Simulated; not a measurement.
Inputs raised by 2 %, one at a time: gas equilibrium in the Si-H-Cl system over solid silicon: deposition, etching and selectivity. Computed by a small Python program. Command: `OMP_NUM_THREADS=1 python calculate.py 3004432 3004433 out.jsonl sicl sens`. One thread of a shared host (Intel(R) Xeon(R) Processor @ 2.30GHz), about 0.6 s of CPU time with the checks.

Ideal gas over pure silicon; species H2, HCl, SiCl4, SiHCl3, SiH2Cl2, SiCl2; Cl2 and SiH4 are negligible. Pressures in bar.

Inputs (values chosen for the exercise, modelled on the Si-H-Cl system):
```
quantity                       value  unit
temperature T                   1430     K
pressure p                       0.3   bar
source per H2 in the feed y_s   0.11     -
HCl per H2 in the feed y_h     0.013     -
start: log10 p(HCl)/bar           -3     -
largest number of steps           60     -
```

Silicon source: SiHCl3.

dH of formation from Si, H2, Cl2 (kJ/mol): HCl -94.66, SiCl4 -660.3, SiHCl3 -500.7, SiH2Cl2 -325.3, SiCl2 -171.7

dS of formation (J/(mol K)): HCl 6.14, SiCl4 -130, SiHCl3 -101, SiH2Cl2 -94.7, SiCl2 36.5

Constants: R = 8.314462618 J/(mol K).

Method:
- Per H2: Cl = 3 y_s + y_h, H = 2 + 1 y_s + y_h, Si = y_s. Cl/H is conserved; Si/Cl is not.
- K_i = exp[-(dH_i - T dS_i)/(R T)]. Eliminating Cl2 with HCl, a species SiH_a Cl_c has p = K_i K_HCl^(-c) p(HCl)^c p(H2)^((a - c)/2) =: Q_i p(HCl)^c p(H2)^((a - c)/2).
- Two unknowns: for a trial p(HCl), p(H2) follows from the sum of pressures = p; the residual is r = log10[(sum c p)/(2 p(H2) + sum a p)] - log10(Cl/H), the sums running over all species with c chlorine and a hydrogen atoms, HCl included.
- Newton steps in log10 p(HCl) with a backward difference of 1e-6; where no p(H2) fits (a dash) the trial is lowered by 0.5 and later steps stay below it, by halving; the larger root for p(H2) is taken; stop at |r| < 1e-10.
- (Si/Cl) in equilibrium = sum of silicon species/(sum c p). Yield = 1 - (Si/Cl)eq/(Si/Cl)feed: positive for deposition, negative for etching. The feed is at the boundary when y_s/(Cl per H2) equals the equilibrium ratio.

Runs:
```
input moved                     from       to  Si/Cl in equilibrium  share of chlorine as HCl
base run                           -        -                0.2682                    0.3512
temperature T (K)               1430   1458.6                0.2724                    0.3677
pressure p (bar)                 0.3    0.306                0.2681                    0.3502
source per H2 in the feed y_s   0.11   0.1122                0.2691                    0.3479
HCl per H2 in the feed y_h     0.013  0.01326                0.2682                    0.3511
```

Exponents ln(y'/y) / ln(x'/x):
```
input                          Si/Cl in equilibrium  share of chlorine as HCl
temperature T                                 0.786                     2.327
pressure p                                   -0.013                    -0.145
source per H2 in the feed y_s                 0.179                    -0.466
HCl per H2 in the feed y_h                    0.006                    -0.016
```

Which inputs matter most for each result?

Among the inputs moved here: Si/Cl in equilibrium answers most in size to temperature T (exponent +0.786), next to source per H2 in the feed y_s (+0.179). Share of chlorine as HCl answers most in size to temperature T (exponent +2.327), next to source per H2 in the feed y_s (-0.466).
